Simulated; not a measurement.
Inputs raised by 5 %, one at a time: crystal pulling from the melt: segregation, interface stability, heat balance and point-defect regime. Computed by a small Python program. Command: `OMP_NUM_THREADS=1 python calculate.py 3015961 3015962 out.jsonl pull sens`. One thread of a shared host (Intel(R) Xeon(R) Processor @ 2.30GHz), about 0.01 s of CPU time with the checks.

A dilute solute; steady pulling with a flat interface unless it is found unstable.

Inputs (values chosen for the exercise, modelled on phosphorus in silicon): equilibrium coefficient k0 = 0.36; initial melt concentration C0 = 1.9e+16 1/cm^3; diffusivity in the melt D = 0.00014 cm^2/s; kinematic viscosity nu = 0.0036 cm^2/s; crystal rotation = 2 rpm; pull rate V = 0.51 mm/min; gradient in the melt G_L = 8.9 K/cm; solid conductivity k_S = 21.9 W/(m K); melt conductivity k_L = 60.1 W/(m K); latent heat per volume L = 4190 J/cm^3; melting point T_m = 1685 K; frozen fraction g = 0.43; critical ratio xi_c = 0.14 mm^2/(min K); evaporation number beta = 0.83.

Loss from the melt surface: evaporation.

Constants: k_B = 1.380649e-23 J/K.

Method:
- delta = 1.61 D^(1/3) nu^(1/6) omega^(-1/2), omega = 2 pi rpm/60; k_eff = k0/[k0 + (1 - k0) exp(-V delta/D)] (Burton, Prim and Slichter); the melt at the interface is enriched by k_eff/k0.
- Axial profile: C_s = k_eff C0 (1 - g)^(k_eff - 1 + beta), where beta, the evaporation velocity times the free melt area over the volume growth rate, is taken constant; bulk melt C_L = C_s/k_eff. Usable fraction: the g at which C_s has changed by 30 % from its first value (0.99 at most).
- k_S G_S = k_L G_L + L V; the largest rate for this G_S, with G_L = 0, is k_S G_S/L. Voronkov: the crystal grows vacancy-rich if V/G_S > xi_c and interstitial-rich if below; at fixed G_L the neutral rate solves V = xi_c G_S(V).
- Liquidus slope per concentration (van 't Hoff): |m| = k_B T_m^2 (1 - k0)/L. Solute gradient at the interface: G_C = (V/D) C_s (1 - k0)/k0. Constitutional supercooling sets in when |m| G_C > G_L. Critical C_s from the equality.

Runs:
```
input moved                            from        to  C_s (1/cm^3)  critical C_s (1/cm^3)  gradient in the solid G_S (K/cm)  usable fraction
base run                                  -         -    7.4822e+15             1.3771e+20                            40.687          0.70181
equilibrium coefficient k0             0.36     0.378    7.7085e+15             1.5309e+20                            40.687          0.67882
diffusivity in the melt D (cm^2/s)  0.00014  0.000147    7.4410e+15             1.4460e+20                            40.687          0.70606
kinematic viscosity nu (cm^2/s)      0.0036   0.00378    7.4927e+15             1.3771e+20                            40.687          0.70073
crystal rotation (rpm)                    2       2.1    7.4512e+15             1.3771e+20                            40.687          0.70501
solid conductivity k_S (W/(m K))       21.9    22.995    7.4822e+15             1.3771e+20                            38.749          0.70181
melt conductivity k_L (W/(m K))        60.1    63.105    7.4822e+15             1.3771e+20                            41.908          0.70181
frozen fraction g                      0.43    0.4515    7.3978e+15             1.3771e+20                            40.687          0.70181
```

Exponents ln(y'/y) / ln(x'/x):
```
input                          C_s  critical C_s  gradient in the solid G_S  usable fraction
equilibrium coefficient k0   0.611         2.169                      0.000           -0.683
diffusivity in the melt D   -0.113         1.000                      0.000            0.124
kinematic viscosity nu       0.029         0.000                      0.000           -0.032
crystal rotation            -0.085         0.000                      0.000            0.093
solid conductivity k_S       0.000         0.000                     -1.000            0.000
melt conductivity k_L        0.000         0.000                      0.606            0.000
frozen fraction g           -0.232         0.000                      0.000            0.000
```

Among the inputs moved here: C_s answers most in size to equilibrium coefficient k0 (exponent +0.611), next to frozen fraction g (-0.232); its exponent is below 0.0005 for solid conductivity k_S, melt conductivity k_L. critical C_s answers most in size to equilibrium coefficient k0 (exponent +2.169), next to diffusivity in the melt D (+1.000); its exponent is below 0.0005 for kinematic viscosity nu, crystal rotation, solid conductivity k_S, melt conductivity k_L, frozen fraction g. Its exponent +1.000 in diffusivity in the melt D: G_C goes as 1/D. gradient in the solid G_S answers most in size to solid conductivity k_S (exponent -1.000), next to melt conductivity k_L (+0.606); its exponent is below 0.0005 for equilibrium coefficient k0, diffusivity in the melt D, kinematic viscosity nu, crystal rotation, frozen fraction g. Usable fraction answers most in size to equilibrium coefficient k0 (exponent -0.683), next to diffusivity in the melt D (+0.124); its exponent is below 0.0005 for solid conductivity k_S, melt conductivity k_L, frozen fraction g.
